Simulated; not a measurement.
Band-to-band tunnelling and avalanche in a reverse-biased abrupt junction: one step, computed by a small program.

Direct Kane tunnelling in the local field (for indirect gaps the mass is an effective fit) and one ionisation coefficient for both carriers. N is the doping of the light side, or N_A N_D/(N_A + N_D) for the symmetric junction; the built-in voltage is taken as E_g/e.

Problem. Junction at the given bias. E_g(T) = E_g - (T - 300 K)(-dE_g/dT); b(T) = b [1 + (rise)(T - 300 K)]; w = sqrt(2 eps eps_0 (V_R + E_g/e)/(e N)); F_m = 2 (V_R + E_g/e)/w; the field falls linearly from F_m to 0 across w.

Inputs (values chosen for the exercise, modelled on SiGe): band gap at 300 K, E_g = 0.9 eV; gap narrowing with temperature, -dE_g/dT = 0.3 meV/K; permittivity eps = 13.5; effective doping N = 2.2e+18 1/cm^3; reverse bias V_R = 0.98 V; temperature T = 300 K.

Junction: one-sided.

Constants: eps_0 = 8.8541878128e-12 F/m; e = 1.602176634e-19 C.

Give: E_g(T); depletion width w; peak field F_m; shortest tunnelling distance E_g/(e F_m).

Solution.

E_g(T) = 0.9 eV

depletion width w = 35.71 nm

peak field F_m = 1.053 MV/cm

shortest tunnelling distance E_g/(e F_m) = 8.547 nm

The run behind this took 0.01 s (wall time) on one thread of Intel Xeon at 2.3 GHz. The host was shared with other jobs, which can slow a run.
